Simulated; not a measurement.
Inside a calculation. Model: electron mobility of a polar semiconductor by Rode's iterative solution of the Boltzmann equation. Computed by a small Python program that keeps every step. Command: `OMP_NUM_THREADS=1 python calculate.py 3012298 3012299 out.jsonl rode walk`. One thread of a shared host (Intel(R) Xeon(R) Processor @ 2.30GHz), about 0.01 s of CPU time with the checks. Intermediate numbers are printed to about 7 digits and carried at full precision; extremes and crossings named in words are read from the listed rows.

The distribution is f(E) + e F l(E) (-df/dE) cos(theta) for a weak field F, theta counted from the force; l(E) is a mean free path. Elastic processes enter by their momentum rate, polar optical phonons by out- and in-scattering terms. One valley only: where upper valleys lie close, measured mobilities are lower. The density n is prescribed, even where a narrow-gap material would have more intrinsic carriers.

Inputs (values chosen for the exercise, modelled on InP): effective mass m = 0.0764 m_0; static permittivity eps_s = 12.5; high-frequency permittivity eps_inf = 9.6; density rho = 4810 kg/m^3; sound velocity v_l = 5130 m/s; acoustic deformation potential D_A = 6.3 eV; optical phonon energy hbar w = 43.5 meV; piezoelectric coupling K = 0.012; electron density n = 1.2e+14 1/cm^3; compensation ratio C = 0.43; temperature T = 400 K; grid points per phonon energy s = 6; iteration cap = 200.

Band: parabolic. Elastic processes: acoustic, piezoelectric, impurity.

Constants: k_B = 8.617333262e-05 eV/K; m_0 = 9.1093837015e-31 kg; e = 1.602176634e-19 C; hbar = 1.054571817e-34 J s; eps_0 = 8.8541878128e-12 F/m; k_B = 1.380649e-23 J/K; hbar = 6.582119569e-16 eV s.

## Fermi level and screening

Parabolic band: E = hbar^2 k^2/(2 m), speed v = hbar k/m, states per spin, volume and energy g(E) = m k/(2 pi^2 hbar^2). Masses are multiplied by m_0 and all formulas are in SI units. The reduced Fermi level eta = E_F/(k_B T) solves n = 2 Z int g f dE with f = 1/(1 + exp(x - eta)) (Z = 1 unless valleys are given); screening length L_s = sqrt(eps_s eps_0 k_B T/(e^2 dn/deta)), dn/deta = 2 Z int g f (1 - f) dE. Integrals over x = E/(k_B T) use 160 Gauss-Legendre points in u = sqrt(x) from 0 to sqrt(max(eta, 0) + 32). N_I = n (1 + C)/(1 - C).

reduced Fermi level eta = -8.824465

screening length L_s = 445.4626 nm

ionised impurity density N_I = 3.010526e+14 1/cm^3

## Rates on one ladder of the grid

Phonon occupation N_q = 1/(exp(hbar w/(k_B T)) - 1). Acoustic deformation potential (elastic, equipartition, absorption and emission together): 1/tau = 2 pi k_B T D_A^2 g(E)/(hbar rho v_l^2). Piezoelectric (elastic, unscreened, momentum relaxation): 1/tau = e^2 K^2 k_B T m (1 + 2 alpha E)/(2 pi eps_s eps_0 hbar^3 k), with alpha = 0 for a parabolic band. Singly charged impurities, momentum relaxation: 1/tau = N_I e^4 m (1 + 2 alpha E) Phi/(8 pi (eps_s eps_0)^2 hbar^3 k^3), with alpha = 0 for a parabolic band. Brooks-Herring: Phi = ln(1 + b) - b/(1 + b), b = 4 k^2 L_s^2. Polar optical, unscreened: W = e^2 w (1/eps_inf - 1/eps_s) m (1 + 2 alpha E') ln|(k + k')/(k - k')| / (4 pi eps_0 hbar^2 k), times N_q for absorption (E' = E + hbar w) and N_q + 1 for emission (E' = E - hbar w > 0), with alpha = 0 for a parabolic band; mean cosine of the angle <cos> = (k^2 + k'^2)/(2 k k') - 1/ln|(k + k')/(k - k')|. Energy grid E_j = (j + 1/2) hbar w/s, j = 0, 1, ..., up to (max(eta, 0) + 18) k_B T, so that E_j +/- hbar w are grid points; l = 0 beyond the grid; integrals are sums times the spacing. With f' = f(E'): out-scattering S_o = sum over absorption and emission of W (1 - f')/(1 - f); nu = sum of elastic rates; the in-scattering weights are c+ = W_abs <cos> (1 - f')/(1 - f) for E' = E + hbar w and c- likewise for emission.

Points j = s/2, s/2 + s, ... (the first seven rungs, or as many as the grid holds), rates in 1e12/s:
```
E (meV)  v (m/s)         nu       S_o        c+        c-
25.375    341808  0.2291145   5.68464  2.371276  0.000000
68.875    563132  0.3246096  17.34605  2.863993  5.083776
112.375   719306  0.4061914  19.07224  2.952499  7.920112
155.875   847164  0.4750146  18.95796  2.948754  8.855411
199.375   958108  0.5353920  18.52363  2.915340  9.210143
242.875  1057476  0.5897613  18.03406  2.871654  9.330583
286.375  1148277  0.6395974  17.55675  2.825006  9.341827
```

Points one phonon energy apart are coupled only to each other, so the grid falls into s independent ladders.

## The first two iterations on one ladder of the grid

Iteration: l_new(E) = [v(E) + c+ l(E + hbar w) + c- l(E - hbar w)]/(nu + S_o), from l = 0.

l after iteration 1 (nm): [57.79882, 31.86816, 36.92834, 43.59413, 50.27057, 56.78082, 63.10480]

l after iteration 2 (all rungs but the last shown) (nm): [70.57721, 54.48184, 56.49413, 68.05005, 80.02255, 91.69680]

In-scattering lengthens l on the lowest rung by 22.1 % and on the second by 71.0 % in this step.

## The whole iteration

mu = e sum g v l f (1 - f) / (3 k_B T sum g f) over the grid; stop when mu changes by less than 1e-8 of itself.

Course of the iteration:
```
iteration  mu (cm^2/(V s))  relative change
1                 1895.045     1.000000e+00
2                 2661.178     2.878926e-01
3                 3059.504     1.301931e-01
4                 3239.125     5.545347e-02
5                 3334.306     2.854578e-02
6                 3378.796     1.316755e-02
7                 3402.659     7.012949e-03
...                    ...              ...
22                3426.544     3.912381e-07
23                3426.545     2.187101e-07
24                3426.545     1.123583e-07
25                3426.545     6.297370e-08
26                3426.545     3.253173e-08
27                3426.545     1.827543e-08
28                3426.545     9.490076e-09
```

mobility mu = 3426.545 cm^2/(V s)

iterations = 28

Converged in 28 iterations; mu rises at every step, from 1895 to 3427, since each step returns more of the forward-scattered current.

## Approximations against the iterative solution

Self-energy RTA: l = v/(nu + S_o), the first iteration. Momentum RTA: l = v/(nu + S_o - c+ v(E + hbar w)/v - c- v(E - hbar w)/v), listed only where the denominator is positive on the whole grid. The polar-only value solves the same system with nu = 0; the elastic value takes l = v/nu.

Mobilities:
```
method                              mu (cm^2/(V s))  deviation (%)
iterative solution                          3426.55          0.000
self-energy RTA                             1895.04        -44.695
momentum RTA                                4464.63         30.295
polar phonons alone, exact                  3617.24          5.565
elastic processes alone                    69579.81       1930.611
Matthiessen's rule on the last two          3438.48          0.348
```

self-energy RTA mobility = 1895.045 cm^2/(V s)

polar-phonon mobility = 3617.239 cm^2/(V s)

elastic mobility = 69579.81 cm^2/(V s)

error of the self-energy RTA = -44.69518 %

The self-energy RTA is 44.7 % low: it counts every polar event as a full loss of current, though forward events keep part of it. Here hbar w/k_B T = 1.26. Matthiessen's rule is 0.3 % high. The momentum RTA deviates by +30.3 %.

Checks made by the program: iterated mobility against a direct solution of the banded linear system (relative difference 1e-08).
